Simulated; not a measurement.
Worked calculation: Schottky barriers and band offsets from neutrality levels. Values are carried at full precision from step to step, so a last printed digit may differ when a step is redone from the rounded ones.

Pinning factor S = 1/(1 + 0.1 (eps - 1)^2); depth of the neutrality level below vacuum PhiN = chi + Eg - EN. Barrier for electrons phi_n = S (WM - PhiN) + (PhiN - chi), for holes phi_p = Eg - phi_n; effective work function PhiN + S (WM - PhiN).

Constants: e^2/(4 pi eps0) = 14.39964547 eV angstrom.

Parameters, chosen for this exercise:

| symbol | value | unit | meaning |
|---|---|---|---|
| Eg1 | 3.22 | eV | gap of material 1, near SiC |
| chi1 | 3.38 | eV | its electron affinity |
| eps1 | 6.68 |  | its optical dielectric constant |
| EN1 | 1.55 | eV | its neutrality level above the valence top |
| WM | 4.26 | eV | work function of a metal |
| Eg2 | 5.71 | eV | gap of material 2, near HfO2 |
| chi2 | 2.41 | eV | its electron affinity |
| eps2 | 3.97 |  | its optical dielectric constant |
| EN2 | 3.84 | eV | its neutrality level above the valence top |
| dl | 1.5 | angstrom | width of the interface dipole layer |
| ei | 1 |  | its dielectric constant |

## Barrier of a metal contact

Compare with the Schottky-Mott value WM - chi (S = 1) and full pinning (S = 0).

S = 0.2366
PhiN = 5.050 eV
phi_n = 1.483 eV
phi_p = 1.737 eV
phi_n for S = 1 and S = 0 (eV): 0.880  1.670

The barrier lies 24 % of the way from the pinned to the Schottky-Mott value.

## Band offsets of two materials

Offset of the conduction edges, dEc = Ec(2) - Ec(1) = (chi1 - PhiN1) - (chi2 - PhiN2) + S (PhiN1 - PhiN2), PhiN = chi + Eg - EN, S = 1/(1 + 0.1 (eps - 1)^2) of the material with the wider gap; dEv = Ev(1) - Ev(2) = Eg2 - Eg1 - dEc.

Compare with the affinity rule (S = 1) and aligned neutrality levels (S = 0).

PhiN1, PhiN2 (eV): 5.050  4.280

S = 0.5313
dEc = 0.609 eV
dEv = 1.881 eV
dEc for S = 1 and S = 0 (eV): 0.970  0.200

As a gate insulator on material 1, material 2 should offer 1 eV at each edge; it fails at the conduction edge (smaller barrier 0.61 eV, for electrons).

## The density of gap states that S implies

S and PhiN are those of material 1, from the metal contact. In the picture of a dipole layer, S = 1/(1 + 4 pi (e^2/4 pi eps0) D dl/ei) with D states per area and energy. The charge in the gap states is D (WM - PhiN) S electrons missing per area, and the dipole step is (1 - S)(WM - PhiN). 1 angstrom^-2 = 1e16 cm^-2.

D = 1.189e+14 1/(cm^2 eV)
electrons missing from the gap states (negative: in excess) = -2.22e+13 cm^-2
dipole step = -0.603 eV

A surface holds about 1e15 atoms per cm^2, so 2.2 % of an electron per atom makes this step.

## Checks

- Offset for S = 1 against the difference of the affinities (eV): both 0.970.

Run: a small program, `OMP_NUM_THREADS=1 python calculate.py 1850619 1850620 out.jsonl`; Intel(R) Xeon(R) Processor @ 2.30GHz, one thread, shared host; about 0.01 s of CPU time with all checks.
